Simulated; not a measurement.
# Changing the temperature T

Model: diffusion-limited precipitation (Ham) of oxygen in silicon, with curvature and internal gettering. Computed by a small Python program. Command: `OMP_NUM_THREADS=1 python calculate.py 3014875 3014876 out.jsonl oxyprecip sweep`. One thread of a shared host (Intel(R) Xeon(R) Processor @ 2.30GHz), about 0.02 s of CPU time with the checks.

N equal spheres grow from a supersaturated solution; each draws the steady flux of an isolated sphere, and the matrix concentration C falls as they grow.

Inputs (values chosen for the exercise, modelled on interstitial oxygen and iron in Czochralski silicon): oxygen concentration C0 = 8.1e+17 1/cm^3; solubility prefactor = 7.8e+22 1/cm^3; solubility energy = 1.52 eV; diffusion prefactor = 0.12 cm^2/s; diffusion energy = 2.55 eV; oxygen density in the precipitate C_p = 4.6e+22 1/cm^3; interface energy gamma = 0.29 J/m^2; precipitate density N = 9.2e+08 1/cm^3; starting radius r0 = 2.2 nm; time t = 2.8 h.

Constants: k_B = 8.617333262e-05 eV/K; k_B = 1.380649e-23 J/K.

Method:
- C* and D are prefactor x exp(-energy/(k_B T)); S = C0/C*; capillary length l = 2 gamma/(C_p k_B T); critical radius r_c = l/ln S (strain ignored).
- Temperatures in kelvin are T(C) + 273.15.
- dr/dt = D (C - C* exp(l/r))/(C_p r), C = C0 - (4 pi/3) N C_p (r^3 - r0^3), integrated adaptively (tolerance 1e-10); oxygen precipitated = C0 - C, its share of the excess = (C0 - C)/(C0 - C*).

One run for each value:
```
temperature T (C)  oxygen precipitated (1/cm^3)  radius r (nm)  supersaturation S  critical radius r_c (nm)
700                                  1.5686e+11          2.259         7.7306e+02                    0.1411
750                                  7.2173e+11          2.451         3.1881e+02                    0.1548
800                                  3.1434e+12          3.050         1.4279e+02                    0.1715
850                                  1.3895e+13          4.465         6.8692e+01                    0.1922
900                                  6.1796e+13          7.109         3.5173e+01                    0.2186
950                                  2.5977e+14         11.386         1.9023e+01                    0.2535
1000                                 9.8174e+14         17.704         1.0798e+01                    0.3015
1050                                 3.2345e+15         26.331         6.3967e+00                    0.3719
1100                                 8.9874e+15         37.014         3.9368e+00                    0.4853
1150                                 1.9711e+16         48.088         2.5069e+00                    0.6982
1200                                 2.8225e+16         54.201         1.6461e+00                    1.2439
```

Over the rows, oxygen precipitated (1/cm^3) rises from 1.57e11 to 2.82e16; radius r (nm) rises from 2.26 to 54.2; supersaturation S falls from 773 to 1.65. Diffusion speeds up with T while the supersaturation shrinks.

Caution (rows 700, 750, 800, 850, 900, 950, 1000): a critical radius of a few angstrom is a cluster of a few atoms, where a continuum interface energy is only a guide.
